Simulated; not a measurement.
Worked calculation: diffusion-limited precipitation (Ham) of oxygen in silicon, with curvature and internal gettering. Computed by a small Python program that keeps every step. Command: `OMP_NUM_THREADS=1 python calculate.py 3031157 3031158 out.jsonl oxyprecip walk`. One thread of a shared host (Intel(R) Xeon(R) Processor @ 2.30GHz), about 0.02 s of CPU time with the checks. Intermediate numbers are printed to about 6 digits and carried at full precision; extremes and crossings named in words are read from the listed rows.

N equal spheres grow from a supersaturated solution; each draws the steady flux of an isolated sphere, and the matrix concentration C falls as they grow.

Inputs (values chosen for the exercise, modelled on interstitial oxygen and iron in Czochralski silicon):
```
quantity                                 value    unit
oxygen concentration C0                8.2e+17  1/cm^3
solubility prefactor                   1.1e+23  1/cm^3
solubility energy                         1.52      eV
diffusion prefactor                       0.12  cm^2/s
diffusion energy                          2.54      eV
oxygen density in the precipitate C_p  4.6e+22  1/cm^3
interface energy gamma                    0.28   J/m^2
precipitate density N                  3.2e+08  1/cm^3
starting radius r0                           4      nm
temperature T                             1050       C
time t                                     1.1       h
metal diffusion prefactor              0.00083  cm^2/s
metal diffusion energy                   0.653      eV
gettering temperature T_g                  700       C
```

Constants: k_B = 8.617333262e-05 eV/K; k_B = 1.380649e-23 J/K.

## Solubility, diffusivity and critical radius

C* and D are prefactor x exp(-energy/(k_B T)); S = C0/C*; capillary length l = 2 gamma/(C_p k_B T); critical radius r_c = l/ln S (strain ignored). Temperatures in kelvin are T(C) + 273.15.

solubility C* = 1.78578e+17 1/cm^3

diffusivity D = 2.53813e-11 cm^2/s

supersaturation S = 4.59183

capillary length l = 0.666404 nm

critical radius r_c = 0.437193 nm

r0 is 9.15 times r_c, so the particles grow.

## Ham scales

Final radius without curvature: r_f = (r0^3 + 3 (C0 - C*)/(4 pi N C_p))^(1/3); time constant tau = 1/(4 pi N D r_f). Early law: r^2 = r0^2 + 2 D t (C0 - C*)/C_p.

final radius r_f = 218.298 nm

time constant tau = 124.673 h

radius from the early law = 17.2134 nm

## Growth for the time t

dr/dt = D (C - C* exp(l/r))/(C_p r), C = C0 - (4 pi/3) N C_p (r^3 - r0^3), integrated adaptively (tolerance 1e-10); oxygen precipitated = C0 - C, its share of the excess = (C0 - C)/(C0 - C*).

radius r = 17.0617 nm

oxygen precipitated = 3.02296e+14 1/cm^3

share of the excess precipitated = 4.71290e-04

t/tau = 0.00882: depletion is not yet felt.

## Full kinetics against the limiting laws

Share precipitated = (4 pi/3) N C_p (r^3 - r0^3)/(C0 - C*). Early law as above; Avrami form 1 - exp(-(2t/(3 tau))^(3/2)), which has the early slope for r0 = 0; late law 1 - share proportional to exp(-t/tau). Early-law shares above 1 are formal, as that law ignores depletion.

Course of precipitation:
```
t/tau    t (h)   r (nm)  share, full  share, early law  share, Avrami
0.03     3.740   30.944  2.84225e-03       2.89379e-03    2.82443e-03
0.10    12.467   56.136  1.69986e-02       1.73373e-02    1.70660e-02
0.20    24.935   78.866  4.71486e-02       4.88642e-02    4.75203e-02
0.40    49.869  109.631  1.26657e-01       1.37960e-01    1.28645e-01
0.70    87.271  140.269  2.65295e-01       3.19131e-01    2.72975e-01
1.00   124.673  161.251  4.03047e-01       5.44734e-01    4.19770e-01
1.50   187.010  183.972  5.98556e-01       1.00049e+00    6.32121e-01
2.00   249.347  197.509  7.40643e-01       1.54017e+00    7.85533e-01
3.00   374.020  210.617  8.98111e-01       2.82912e+00    9.40894e-01
4.00   498.694  215.432  9.61128e-01       4.35545e+00    9.87153e-01
```

The share grows as t^1.47 between the second and third rows (3/2 for negligible r0). The early law is within 10 % in 4 of the 10 rows. Between the last rows 1 - share decays at a rate 0.96/tau (1/tau in the late limit without curvature). The Avrami form gives 0.632 against 0.599 at 1.5 tau and 0.987 against 0.961 at 4 tau; its exponent keeps growing as t^(3/2), and it leaves out the curvature that keeps some oxygen in solution.

## Gettering of a fast metal

The precipitates act as perfect sinks: tau_g = 1/(4 pi N r D_m) with r after the time t, D_m = prefactor x exp(-energy/(k_B T_g)); mean spacing N^(-1/3).

metal diffusivity D_m = 3.44590e-07 cm^2/s

gettering time tau_g = 422.976 s

mean spacing = 14.6201 um

Caution: one size class, no nucleation, no strain and no self-interstitials: real distributions coarsen, and the sinks work only while the metal is supersaturated.

Checks made by the program: integration without curvature against Ham's closed form (relative difference 2e-10).
